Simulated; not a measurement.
Scattering rates of a carrier in a spherical band by Fermi's golden rule: one step, computed by a small program.

For isotropic or elastic processes the rate listed is the momentum relaxation rate; for polar optical scattering the out-scattering rate W and the momentum rate W (1 - (k'/k) <cos>) differ. Transfer to upper valleys is left out, so total rates above their minima (about 0.3 eV in GaAs) are too low.

Problem. All rates at E. Parabolic band: E = hbar^2 k^2/(2 m), speed v = hbar k/m, states per spin, volume and energy g(E) = m k/(2 pi^2 hbar^2). Masses are multiplied by m_0 and all formulas are in SI units. Phonon occupation N_q = 1/(exp(hbar w/(k_B T)) - 1). Acoustic deformation potential (elastic, equipartition, absorption and emission together): 1/tau = 2 pi k_B T D_A^2 g(E)/(hbar rho v_l^2). Polar optical, unscreened: W = e^2 w (1/eps_inf - 1/eps_s) m (1 + 2 alpha E') ln|(k + k')/(k - k')| / (4 pi eps_0 hbar^2 k), times N_q for absorption (E' = E + hbar w) and N_q + 1 for emission (E' = E - hbar w > 0), with alpha = 0 for a parabolic band; mean cosine of the angle <cos> = (k^2 + k'^2)/(2 k k') - 1/ln|(k + k')/(k - k')|. Momentum rate of a polar process: W (1 - (k'/k) <cos>). Piezoelectric (elastic, unscreened, momentum relaxation): 1/tau = e^2 K^2 k_B T m (1 + 2 alpha E)/(2 pi eps_s eps_0 hbar^3 k), with alpha = 0 for a parabolic band. Singly charged impurities, momentum relaxation: 1/tau = N_I e^4 m (1 + 2 alpha E) Phi/(8 pi (eps_s eps_0)^2 hbar^3 k^3), with alpha = 0 for a parabolic band. Conwell-Weisskopf: Phi = ln(1 + y^2), y = 4 pi eps_s eps_0 E N_I^(-1/3)/e^2 (largest impact parameter N_I^(-1/3)/2). Neutral impurities (Erginsoy): 1/tau = 20 N_n a_B hbar/m, a_B = 4 pi eps_s eps_0 hbar^2/(m e^2). Rates add: 1/tau_m is the sum, and the mean free path is v tau_m.

Inputs (values chosen for the exercise, modelled on CdTe): effective mass m = 0.0969 m_0; static permittivity eps_s = 10.2; high-frequency permittivity eps_inf = 7.1; density rho = 5850 kg/m^3; sound velocity v_l = 3360 m/s; acoustic deformation potential D_A = 6.4 eV; optical phonon energy hbar w = 21 meV; piezoelectric coupling K = 0.012; ionised impurity density N_I = 1.4e+18 1/cm^3; temperature T = 500 K; carrier energy E = 140 meV; neutral impurity density N_n = 9.8e+17 1/cm^3.

Crystal: polar. Band: parabolic. Impurity formula: Conwell-Weisskopf. Further scattering: neutral impurities.

Constants: k_B = 1.380649e-23 J/K; e = 1.602176634e-19 C; hbar = 1.054571817e-34 J s; m_0 = 9.1093837015e-31 kg; k_B = 8.617333262e-05 eV/K; hbar = 6.582119569e-16 eV s; eps_0 = 8.8541878128e-12 F/m.

Give: Momentum relaxation rates; momentum relaxation time tau_m; mean free path.

Solution.

Momentum relaxation rates:
```
process             rate (1/s)  share (%)
acoustic             1.571e+12      1.000
optical absorption   5.477e+12      3.486
optical emission     1.263e+13      8.038
piezoelectric        5.672e+09   0.003611
ionised impurity     6.977e+12      4.441
neutral impurity     1.304e+14      83.03
```

momentum relaxation time tau_m = 6.366 fs

mean free path = 4.538 nm

The largest rate is neutral impurity (83 %), then optical emission (8 %). Caution: hbar/tau is more than half the carrier energy, so the golden rule and a sharp energy lose their meaning. Caution: Erginsoy's formula holds for k a_B below about 0.5 and for dopants that stay neutral, which means low temperature; elsewhere it is only a rough constant rate.

The run behind this took 0.01 s of wall time on one thread of Intel Xeon at 2.3 GHz. The host was shared with other jobs.
